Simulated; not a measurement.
Worked calculation: Ellingham lines: oxide stability, oxygen pressures, gas ratios and reactions at interfaces. Computed by a small Python program that keeps every step. Command: `OMP_NUM_THREADS=1 python calculate.py 3011804 3011805 out.jsonl elling walk`. One thread of a shared host (Intel(R) Xeon(R) Processor @ 2.30GHz), about 0.01 s of CPU time with the checks. Intermediate numbers are printed to about 6 digits and carried at full precision; extremes and crossings named in words are read from the listed rows.

dG = dH - T dS with constant dH and dS, pure solids at unit activity unless said otherwise, pressures in bar. The gas reaction is 2 H2 + O2 -> 2 H2O. Melting, changes of phase, lower oxides and carbides, which would bend or add lines, are left out.

Inputs (values chosen for the exercise, modelled on CoO (oxide 1) and SiO2 (oxide 2)): dH of oxide 1 = -464.1 kJ/mol O2; dS of oxide 1 = -141 J/(mol K); dH of oxide 2 = -914.9 kJ/mol O2; dS of oxide 2 = -175 J/(mol K); dH of the gas reaction = -492 kJ/mol O2; dS of the gas reaction = -110 J/(mol K); metal atoms per O2 in oxide 1, n = 2; activity of metal 1 in an alloy = 0.00025; temperature T = 1300 K; gas ratio supplied, reducing over oxidising = 50000; dH of 2 C + O2 -> 2 CO = -223 kJ/mol O2; dS of 2 C + O2 -> 2 CO = 175 J/(mol K).

Reactions per mole of O2: 2 Co + O2 -> oxide 1; Si + O2 -> oxide 2. Gas buffer: H2/H2O.

Constants: R = 8.314462618 J/(mol K).

## Free energies and dissociation pressures

dG = dH - T dS; metal and oxide coexist at log10 p(O2) = dG/(R T ln 10).

dG of oxide 1 = -280.8 kJ/mol O2

dG of oxide 2 = -687.4 kJ/mol O2

log10 p(O2) of oxide 1 = -11.2825

log10 p(O2) of oxide 2 = -27.6195

Oxide 2 lies lower, so its metal takes oxygen from the other oxide.

## Displacement at an interface

Metal 2 + oxide 1 -> metal 1 + oxide 2 has dG_x = dG_2 - dG_1 per mole of O2 moved. With metal 1 dissolved at activity a the reaction gains n R T ln a; it is at equilibrium for log10 a* = -dG_x/(n R T ln 10). The lines cross at T_x = (dH_2 - dH_1)/(dS_2 - dS_1).

dG_x, pure metals = -406.6 kJ/mol O2

dG_x at the activity a = -585.897 kJ/mol O2

log10 a* = 8.16853

Crossing temperature T_x: none between 300 and 2500 K

Metal 2 reduces oxide 1 at any activity of metal 1 up to 1, since a* is not below 1: an interlayer of oxide 2 grows. Compounds of the two metals and mixed oxides are left out and can change the verdict.

## The gas buffer

log10 p(O2) of the gas = dG_gas/(R T ln 10) - 2 log10(ratio); an oxide is in equilibrium with the ratio log10 r* = (dG_gas - dG_oxide)/(2 R T ln 10).

dG of the gas reaction = -349 kJ/mol O2

log10 p(O2) of the gas = -23.4207

log10 r* of oxide 1 = -1.37013

log10 r* of oxide 2 = 6.79841

The gas oxidises metal 2 and keeps metal 1 clean: selective oxidation. The window for selective oxidation is 8.17 decades of the ratio wide.

## Temperature at which the supplied gas reduces oxide 1; reduction by carbon

With r* the gas ratio in equilibrium with oxide 1 (a higher ratio reduces it), r* = ratio at T_r = (dH_gas - dH_1)/(dS_gas - dS_1 + 2 R ln ratio), given only if between 300 and 2500 K. Carbon reduces oxide 1 at 1 bar of CO above T_C = (dH_C - dH_1)/(dS_C - dS_1); log10 p(CO) at T = (dG_1 - dG_C)/(2 R T ln 10).

T_r: none between 300 and 2500 K

T_C = 762.975 K

log10 p(CO) = 3.40925

The CO line falls with T because the reaction makes gas, while oxide lines rise, so they cross. Pumping CO down to 1e-6 bar lowers T_C to 442 K, where kinetics, not equilibrium, decide.

## The diagram

dG = dH - T dS for each reaction; the gas line is dG_gas - 2 R T ln(ratio), that is R T ln p(O2) of the supplied gas; the ratio in equilibrium with an oxide is log10 r* = (dG_gas - dG_oxide)/(2 R T ln 10).

Lines (kJ/mol O2):
```
T (K)  oxide 1  oxide 2  supplied gas  log10 r* 1  log10 r* 2
500    -393.60  -827.40      -526.961    -2.26694     20.3920
650    -372.45  -801.15      -537.449    -1.93063     15.2944
800    -351.30  -774.90      -547.937    -1.72044     12.1084
950    -330.15  -748.65      -558.425    -1.57663      9.9285
1100   -309.00  -722.40      -568.913    -1.47204      8.3431
1250   -287.85  -696.15      -579.402    -1.39255      7.1382
1400   -266.70  -669.90      -589.890    -1.33009      6.1915
1600   -238.50  -634.90      -603.874    -1.26503      5.2054
```

Oxide 1 is reduced in the supplied gas at all these T. Oxide 2 is stable in the supplied gas at all these T. The gap of log10 r* between the oxides goes from 22.7 to 6.5 decades: it is the difference in dG over 2 R T ln 10.

Checks made by the program: the equilibrium ratio against the equilibrium constant of the reduction (relative difference below 1e-10).
